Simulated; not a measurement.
X-ray photoelectron analysis of a thin oxide on a semiconductor: attenuation lengths, thickness, angle series and band offsets. From one set of inputs to another, one input at a time. Computed by a small Python program. Command: `OMP_NUM_THREADS=1 python calculate.py 3110701 3110702 out.jsonl xps ladder`. One thread of a shared host (Intel(R) Xeon(R) Processor @ 2.30GHz), about 0.01 s of CPU time with the checks.

The same element is seen in the oxide and in the substrate, at nearly the same kinetic energy; films are flat and uniform, and the work function is ignored.

The inputs printed are set A. Set A is modelled on SiO2 on 4H-SiC; the values taken over come from a set modelled on SiO2 on silicon. Inputs not listed in the table keep their values of set A, so the rows need not describe a real material.

Inputs (values chosen for the exercise, modelled on SiO2 on 4H-SiC):
```
quantity                                           value     unit
photon energy                                     1253.6       eV
binding energy of the core level                   100.5       eV
oxide density                                       2.19   g/cm^3
oxide formula mass                                 60.08    g/mol
valence electrons per oxide formula                   16        -
oxide gap                                            8.8       eV
substrate density                                   3.21   g/cm^3
substrate formula mass                              40.1    g/mol
valence electrons per substrate formula                8        -
substrate gap                                       3.26       eV
oxide thickness d                                    6.9       nm
emission angle from the normal                        60  degrees
attenuation length over inelastic mean free path    0.87        -
carbon overlayer                                    0.31       nm
counts in the two peaks together                   10000        -
```

Method:
- TPP-2M: lambda = E/(E_p^2 [b ln(c E) - C/E + D/E^2]) in angstrom, E_p = 28.8 sqrt(N_v rho/M), b = -0.10 + 0.944/sqrt(E_p^2 + E_g^2) + 0.069 rho^0.1, c = 0.191/sqrt(rho), U = N_v rho/M, C = 1.97 - 0.91 U, D = 53.4 - 20.8 U, with E = photon energy less binding energy in eV.
- Attenuation length L = factor x lambda.
- R_0 = (rho_o/M_o) L_o/((rho_s/M_s) L_s); peak ratio R = I_ox/I_sub = R_0 [exp(d/(L_o cos theta)) - 1]; hence d = L_o cos theta ln(1 + R/R_0). A carbon layer weakens both peaks alike, by exp(-d_C/(L_o cos theta)) if its L is taken equal to L_o. This R_0 leaves out intrinsic losses from the substrate peak, so calibrated values can be larger.
- With x = d/(L_o cos theta): d ln d/d ln R = (1 - exp(-x))/x = -d ln d/d ln R_0; counting error of R = 1/sqrt(N f (1 - f)), f the oxide share, which times the sensitivity gives that of d; an angle error adds tan(theta) d theta; d is proportional to L_o at fixed R_0. Assumed errors: 5 % in R_0, 1 degree, 5 % in L_o.

Each row keeps all changes above it:
```
input moved                                         from      to  L in the oxide (nm)      R_0  counting error of d (%)
set A                                                  -       -               2.9126  0.60304                   1.7539
attenuation length over inelastic mean free path    0.87    0.92               3.0800  0.60304                   1.6313
oxide density (g/cm^3)                              2.19    2.25               3.0616  0.61586                   1.6602
photon energy (eV)                                1253.6  1486.6               3.5374  0.61625                   1.4184
oxide thickness d (nm)                               6.9     1.6               3.5374  0.61625                   1.3177
emission angle from the normal (degrees)              60       0               3.5374  0.61625                   1.8325
oxide gap (eV)                                       8.8    8.92               3.5559  0.61946                   1.8351
counts in the two peaks together                   10000   50000               3.5559  0.61946                   0.8207
```

Which inputs carry the difference?

L in the oxide goes from 2.91 to 3.56, a factor 1.22 in all. The largest single move comes from photon energy (a factor 1.16). R_0 goes from 0.603 to 0.619, a factor 1.027 in all. The largest single move comes from oxide density (a factor 1.021). Counting error of d goes from 1.75 to 0.821, a factor 0.468 in all. The largest single move comes from counts in the two peaks together (a factor 0.447), and emission angle from the normal works against it (a factor 1.39). The single moves hold for this order of the switches; the total does not depend on the order.

Caution (rows set A, attenuation length over inelastic mean free path, oxide density, photon energy, oxide thickness d): beyond about 60 degrees elastic scattering and roughness make a single attenuation length unreliable.

Extremes, crossings and ranges named in words are read from the listed rows.
